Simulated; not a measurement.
Sublimation growth of silicon carbide: vapour species, transport through an inert gas, growth rate and heat balance: one step, computed by a small program. Command: `OMP_NUM_THREADS=1 python calculate.py 3121142 3121143 out.jsonl pvt walk`. One thread of a shared host (Intel(R) Xeon(R) Processor @ 2.30GHz), about 0.01 s of CPU time with the checks.

One-dimensional transport from source to seed; both surfaces are in equilibrium with SiC and carbon. Silicon is in excess in the vapour, so the carbon flux sets the growth. Molar volume of SiC 12.47 cm^3/mol; masses 28.09, 68.18 and 52.11 g/mol for Si, Si2C and SiC2.

Problem. Transport and growth rate. log10(p_i/Pa) = A_i - B_i/T. D = D0 (T_m/273)^n (1e5/p) at the mean temperature T_m. Flux of species i: J_i = (p_source - p_seed)/(R_d + R_i), R_d = k_B T_m L/D, R_i = 2 sqrt(2 pi m_i k_B T_m)/alpha for the two surfaces. Growth rate = (J_Si2C + 2 J_SiC2) V_m/N_A. Excess silicon = (J_Si + 2 J_Si2C + J_SiC2)/(J_Si2C + 2 J_SiC2) - 1.

Inputs (values chosen for the exercise, of the order of those over SiC in contact with graphite): A(Si) = 12.81; B(Si) = 27550 K; A(Si2C) = 14.9; B(Si2C) = 34130 K; A(SiC2) = 15.11; B(SiC2) = 34020 K; seed temperature T = 2450 K; source less seed temperature = 94 K; gap L = 2.6 cm; inert gas pressure p = 2000 Pa; diffusivity at 273 K and 1e5 Pa = 0.12 cm^2/s; temperature exponent of D = 1.71; sticking coefficient alpha = 1; boule length = 3.1 cm.

Constants: k_B = 1.380649e-23 J/K; u = 1.6605390666e-27 kg; N_A = 6.02214076e+23 1/mol.

Give: D; R_d/R_i for SiC2; fluxes; growth rate; excess silicon per SiC grown; time for the boule at this rate.

Solution.

D = 264.18 cm^2/s

R_d/R_i for SiC2 = 123.91

fluxes (1/(cm^2 s)): Si 1.7256e+17, Si2C 6.1818e+16, SiC2 1.1069e+17

growth rate = 0.21111 mm/h

excess silicon per SiC grown = 0.43672

time for the boule at this rate = 146.84 h

Diffusion through the gas limits the rate. These fluxes carry 0.44 silicon atoms per SiC beyond what growth needs; they must escape or react with the walls, and the source is left rich in carbon.
